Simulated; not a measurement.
# From radius r back to oxygen concentration C0

Model: diffusion-limited precipitation (Ham) of oxygen in silicon, with curvature and internal gettering. Computed by a small Python program. Command: `OMP_NUM_THREADS=1 python calculate.py 3022449 3022450 out.jsonl oxyprecip inv`. One thread of a shared host (Intel(R) Xeon(R) Processor @ 2.30GHz), about 0.02 s of CPU time with the checks.

N equal spheres grow from a supersaturated solution; each draws the steady flux of an isolated sphere, and the matrix concentration C falls as they grow.

Inputs (values chosen for the exercise, modelled on interstitial oxygen and iron in Czochralski silicon): solubility prefactor = 8.1e+22 1/cm^3; solubility energy = 1.52 eV; diffusion prefactor = 0.14 cm^2/s; diffusion energy = 2.52 eV; oxygen density in the precipitate C_p = 4.6e+22 1/cm^3; interface energy gamma = 0.38 J/m^2; precipitate density N = 1.6e+10 1/cm^3; starting radius r0 = 6 nm; temperature T = 800 C; time t = 0.61 h.

Constants: k_B = 8.617333262e-05 eV/K; k_B = 1.380649e-23 J/K.

Method:
- C* and D are prefactor x exp(-energy/(k_B T)); S = C0/C*; capillary length l = 2 gamma/(C_p k_B T); critical radius r_c = l/ln S (strain ignored).
- Temperatures in kelvin are T(C) + 273.15.
- dr/dt = D (C - C* exp(l/r))/(C_p r), C = C0 - (4 pi/3) N C_p (r^3 - r0^3), integrated adaptively (tolerance 1e-10); oxygen precipitated = C0 - C, its share of the excess = (C0 - C)/(C0 - C*).

Question. A run gave the result below. Find the oxygen concentration C0, known to lie between 4.3e+17 and 9.5e+17 1/cm^3.

radius r = 6.102591 nm

Answer.

Each step takes the trial c = (a f_b - b f_a)/(f_b - f_a), f being the result less the target and a, b, c the logarithms of the listed values; c replaces end b, the old b replaces a if the sign of f changed, and otherwise f_a is halved.

Scan of the range:
```
oxygen concentration C0 (1/cm^3)  radius r (nm)
4.30e+17                                6.06856
4.91e+17                                6.07839
5.60e+17                                6.08948
6.39e+17                                6.10216
7.29e+17                                6.11657
8.32e+17                                6.13302
9.50e+17                                6.15181
```

False position (Illinois rule, in the logarithm of the input) inside the bracket:
```
step        end a        end b        trial  radius r (nm)
1     6.39000e+17  7.29000e+17  6.41533e+17        6.10256
2     7.29000e+17  6.41533e+17  6.41689e+17        6.10259
3     7.29000e+17  6.41689e+17  6.41708e+17        6.10259
4     6.41689e+17  6.41708e+17  6.41699e+17        6.10259
```

Radius r rises at every point of a 13-point scan of the range (every second point is shown), so one value fits; it is bracketed by 6.39e17 and 7.29e17. Answer: oxygen concentration C0 = 6.417e17 1/cm^3.
